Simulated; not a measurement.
p-channel MOS with a buried SiGe layer: buried and surface channels: one step of the calculation.

Gate, insulator, undoped silicon cap (tc), undoped SiGe layer (tw), n-type body with full ionisation. One permittivity for all semiconductor layers. u is the upward band bending at the top of the SiGe layer, where the buried holes p2 sit as a sheet; the surface holes p1 sit at the insulator. Each sheet is one two-dimensional band: p = D Vt ln(1 + exp(eta)), D = m m0 q/(pi hbar^2). E0 = Eg - Vt ln(Nc/Nd) is the height of the Fermi level above the valence edge in the neutral body. Cox = eps0 eox/tox.

Question. New u. Depletion below the SiGe: u - Vt = q Nd W^2/(2 eps0 eps_r) + q Nd W tw/(eps0 eps_r); N_dep = Nd W; eta2 = (u + kv x - Eq - E0)/Vt; us = u + q (N_dep + p2) tc/(eps0 eps_r); eta1 = (us - Eq - E0)/Vt; Vg = Vfb - us - q (N_dep + p1 + p2)/Cox. Newton step u(new) = u - (Vg(u) - Vg)/s, s = dVg/du by central differences over 1e-6 V.

Parameters, values chosen for the exercise; band and dielectric values close to those of silicon: temperature T = 250 K; band gap Eg = 1.12 eV; relative permittivity eps_r = 11.8; conduction-band density of states at T Nc = 2.15e19 cm^-3; relative permittivity of the gate insulator (close to zirconium oxide) eox = 24.4; insulator thickness tox = 6.9 nm; donor density of the body below the channel Nd = 4.9e17 cm^-3; flat-band voltage Vfb = 0.09 V; germanium fraction of the buried layer x = 0.41; valence-band offset per unit of x kv = 0.72 eV; silicon cap thickness tc = 5.2 nm; thickness of the SiGe layer tw = 6.9 nm; density-of-states mass of holes at the surface m1 = 0.48 m0; density-of-states mass of holes in the SiGe m2 = 0.27 m0; quantisation energy, taken equal in both channels Eq = 0.02 eV; gate voltage Vg = -1.09 V.

Constants: q = 1.602176634e-19 C, kB = 1.380649e-23 J/K, hbar = 1.054571817e-34 J s, m0 = 9.1093837015e-31 kg, Vt = kB T/q, eps0 = 8.8541878128e-14 F/cm where lengths are in cm. Results are converted to the units shown.

u after iteration 1 = 0.76094639 V

Find: W; N_dep; p2; us; p1; Vg(u); s; u after iteration 2.

Answer.

W = 37.996 nm
N_dep = 1.8618e12 cm^-2
p2 = 1.5532e12 cm^-2
us = 1.0333 V
p1 = 1.1645e12 cm^-2
Vg(u) = -1.1776 V
s = -21.167
u after iteration 2 = 0.75681 V

Range of the model: Fixed quantisation energies and sheet charges are rough: real levels rise with the field, and thin caps let the two channels merge.

Numbers from a small program (`OMP_NUM_THREADS=1 python calculate.py 2042032 2042033 out.jsonl`; about 0.03 s on one thread of a shared Intel Xeon 2.30GHz).
